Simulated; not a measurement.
Inside a calculation. Model: sublimation growth of silicon carbide: vapour species, transport through an inert gas, growth rate and heat balance. Computed by a small Python program that keeps every step. Command: `OMP_NUM_THREADS=1 python calculate.py 3121189 3121190 out.jsonl pvt walk`. One thread of a shared host (Intel(R) Xeon(R) Processor @ 2.30GHz), about 0.01 s of CPU time with the checks. Intermediate numbers are printed to about 6 digits and carried at full precision; extremes and crossings named in words are read from the listed rows.

One-dimensional transport from source to seed; both surfaces are in equilibrium with SiC and carbon. Silicon is in excess in the vapour, so the carbon flux sets the growth. Molar volume of SiC 12.47 cm^3/mol; masses 28.09, 68.18 and 52.11 g/mol for Si, Si2C and SiC2.

Inputs (values chosen for the exercise, of the order of those over SiC in contact with graphite):
```
quantity,value,unit
A(Si),12.81,-
B(Si),27490,K
A(Si2C),14.91,-
B(Si2C),34130,K
A(SiC2),15.09,-
B(SiC2),34090,K
seed temperature T,2270,K
source less seed temperature,23,K
gap L,0.5,cm
inert gas pressure p,470,Pa
diffusivity at 273 K and 1e5 Pa,0.098,cm^2/s
temperature exponent of D,1.8,-
sticking coefficient alpha,1,-
thermal conductivity of the crystal,0.16,W/(cm K)
heat released per mole of SiC,604,kJ/mol
boule length,2.4,cm
```

Constants: k_B = 1.380649e-23 J/K; u = 1.6605390666e-27 kg; N_A = 6.02214076e+23 1/mol.

## Vapour at seed and source

log10(p_i/Pa) = A_i - B_i/T. Si/C = (p_Si + 2 p_Si2C + p_SiC2)/(p_Si2C + 2 p_SiC2); the carbon carried is p_Si2C + 2 p_SiC2.

pressures at the seed (Pa): Si 5.01035, Si2C 0.74948, SiC2 1.18135

pressures at the source (Pa): Si 6.62733, Si2C 1.06064, SiC2 1.67114

Si/C in the vapour at the seed = 2.47115

total at the source = 9.35912 Pa

ratio of carbon carried, source over seed = 1.41474

Si is the main species at the seed.

## Transport and growth rate

D = D0 (T_m/273)^n (1e5/p) at the mean temperature T_m. Flux of species i: J_i = (p_source - p_seed)/(R_d + R_i), R_d = k_B T_m L/D, R_i = 2 sqrt(2 pi m_i k_B T_m)/alpha for the two surfaces. Growth rate = (J_Si2C + 2 J_SiC2) V_m/N_A. Excess silicon = (J_Si + 2 J_Si2C + J_SiC2)/(J_Si2C + 2 J_SiC2) - 1.

D = 952.428 cm^2/s

R_d/R_i for SiC2 = 6.31807

fluxes (1/(cm^2 s)): Si 8.76033e+16, Si2C 1.59326e+16, SiC2 2.55716e+16

growth rate = 0.0500016 mm/h

excess silicon per SiC grown = 1.16233

time for the boule at this rate = 479.985 h

Diffusion through the gas limits the rate. These fluxes carry 1.2 silicon atoms per SiC beyond what growth needs; they must escape or react with the walls, and the source is left rich in carbon.

## Self-heating of the growth face

The heat of growth q = rate x heat/V_m must flow back through the boule and raises its face by q h/k. With the back of the boule held at T, the face sits at T + x where x = q(T + x, dT - x) h/k; other heat flows are left out.

heat of growth at the first rate = 0.0672747 W/cm^2

rise of the face x = 0.972925 K

rate with self-heating = 0.0482081 mm/h

loss of rate = 3.58689 %

## Pressure as the throttle

The formulas are those given above.

Against the inert gas pressure:
```
p (Pa),D (cm^2/s),R_d/R_i for SiC2,rate (mm/h)
10,4.47641e+04,1.34427e-01,3.15270e-01
30,1.49214e+04,4.03281e-01,2.56102e-01
100,4.47641e+03,1.34427e+00,1.54632e-01
300,1.49214e+03,4.03281e+00,7.25561e-02
1000,4.47641e+02,1.34427e+01,2.53934e-02
3000,1.49214e+02,4.03281e+01,8.88781e-03
10000,4.47641e+01,1.34427e+02,2.71386e-03
30000,1.49214e+01,4.03281e+02,9.09249e-04
80000,5.59552e+00,1.07542e+03,3.41515e-04
```

The exponent d ln(rate)/d ln p is -0.19 between the first rows and -1.00 between the last; R_d equals R_i at p = 74 Pa. At 8e4 Pa the rate is 0.013 of that at 1000 Pa, which is why a high pressure can hold growth back during heat-up. Rows with p below a few times 9.4 Pa, the vapour pressure of the source, are outside the dilute model.

Checks made by the program: small-dT limit of the rate against the derivative of the pressures (relative difference 7e-06).
